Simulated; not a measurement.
Monte Carlo simulation of one carrier in a uniform electric field: one step, computed by a small program. Command: `OMP_NUM_THREADS=1 python calculate.py 3010461 3010462 out.jsonl mcfl walk`. One thread of a shared host (Intel(R) Xeon(R) Processor @ 2.30GHz), about 2 s of CPU time with the checks.

The force e F acts along +z. Flights end at the constant total rate Gamma; the part of Gamma that the real rates do not fill is self-scattering, which leaves k unchanged. One valley, no impurities and no intervalley scattering.

Problem. Flight 2. Kane band: hbar^2 k^2/(2 m) = E (1 + alpha E), speed v = hbar k/(m (1 + 2 alpha E)), states per spin, volume and energy g(E) = m k (1 + 2 alpha E)/(2 pi^2 hbar^2); overlap factors are set to 1. Masses are multiplied by m_0 and all formulas are in SI units. Flight: t = -ln(r1)/Gamma; k_z grows by e F t/hbar; E follows from the band; dz = (E_end - E_start)/(e F). Use row 2 of the random numbers.

Inputs (values chosen for the exercise, modelled on AlN):
```
quantity                value   unit
effective mass m        0.335    m_0
non-parabolicity alpha  0.099   1/eV
lattice temperature T     100      K
electric field F           14  kV/cm
```

Crystal: polar. Band: Kane.

k after event 1, the start of the next flight (1/nm): 0.1200000  0.1300000  0.0314144

Random numbers (0.02 to 0.98, from up to 60 sets tried for early real events), one row a flight:
```
       r1      r2      r3      r4
1  0.3507  0.3757  0.6434  0.5168
2  0.1493  0.4249  0.5619  0.9753
3  0.5828  0.7575  0.7004  0.2523
4  0.1069  0.2021  0.7762  0.2454
5  0.0533  0.3547  0.5629  0.3150
6  0.4193  0.8007  0.4838  0.2930
7  0.3065  0.2559  0.2450  0.2114
```

Gamma = 154.6156 1e12/s

Constants: e = 1.602176634e-19 C; hbar = 1.054571817e-34 J s; m_0 = 9.1093837015e-31 kg.

Give: flight time t; k at the end of the flight; energy at the end; displacement dz.

Solution.

flight time t = 12.30 fs

k at the end of the flight (1/nm): 0.1200  0.1300  0.0576

energy at the end = 3.935 meV

displacement dz = 0.1890 nm
